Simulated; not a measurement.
Ellingham lines: oxide stability, oxygen pressures, gas ratios and reactions at interfaces. Changing the gas ratio supplied, reducing over oxidising. Computed by a small Python program. Command: `OMP_NUM_THREADS=1 python calculate.py 3020699 3020700 out.jsonl elling sweep`. One thread of a shared host (Intel(R) Xeon(R) Processor @ 2.30GHz), about 0.01 s of CPU time with the checks.

dG = dH - T dS with constant dH and dS, pure solids at unit activity unless said otherwise, pressures in bar. The gas reaction is 2 H2 + O2 -> 2 H2O. Melting, changes of phase, lower oxides and carbides, which would bend or add lines, are left out.

Inputs (values chosen for the exercise, modelled on TiO2 (oxide 1) and SiO2 (oxide 2)):

| quantity | value | unit |
|---|---|---|
| dH of oxide 1 | -941.9 | kJ/mol O2 |
| dS of oxide 1 | -181 | J/(mol K) |
| dH of oxide 2 | -906.6 | kJ/mol O2 |
| dS of oxide 2 | -177 | J/(mol K) |
| dH of the gas reaction | -492 | kJ/mol O2 |
| dS of the gas reaction | -110 | J/(mol K) |
| temperature T | 725 | K |

Reactions per mole of O2: Ti + O2 -> oxide 1; Si + O2 -> oxide 2. Gas buffer: H2/H2O.

Constants: R = 8.314462618 J/(mol K).

Method. dG = dH - T dS; metal and oxide coexist at log10 p(O2) = dG/(R T ln 10). log10 p(O2) of the gas = dG_gas/(R T ln 10) - 2 log10(ratio); an oxide is in equilibrium with the ratio log10 r* = (dG_gas - dG_oxide)/(2 R T ln 10).

One run for each value:

| gas ratio supplied, reducing over oxidising | log10 p(O2) of the gas | log10 p(O2) of oxide 1 | log10 p(O2) of oxide 2 |
|---|---|---|---|
| 1.00e-03 | -23.701 | -58.406 | -56.072 |
| 3.00e-02 | -26.655 | -58.406 | -56.072 |
| 1.00e+00 | -29.701 | -58.406 | -56.072 |
| 3.00e+01 | -32.655 | -58.406 | -56.072 |
| 1.00e+03 | -35.701 | -58.406 | -56.072 |
| 3.00e+04 | -38.655 | -58.406 | -56.072 |
| 1.00e+06 | -41.701 | -58.406 | -56.072 |
| 3.00e+07 | -44.655 | -58.406 | -56.072 |
| 1.00e+09 | -47.701 | -58.406 | -56.072 |

What does the table show, and why?

Over the rows, log10 p(O2) of the gas falls from -23.7 to -47.7; log10 p(O2) of oxide 1 does not change; log10 p(O2) of oxide 2 does not change. Each decade of the ratio moves p(O2) of the gas by two decades; the gas reduces an oxide once its p(O2) lies below that of the oxide.
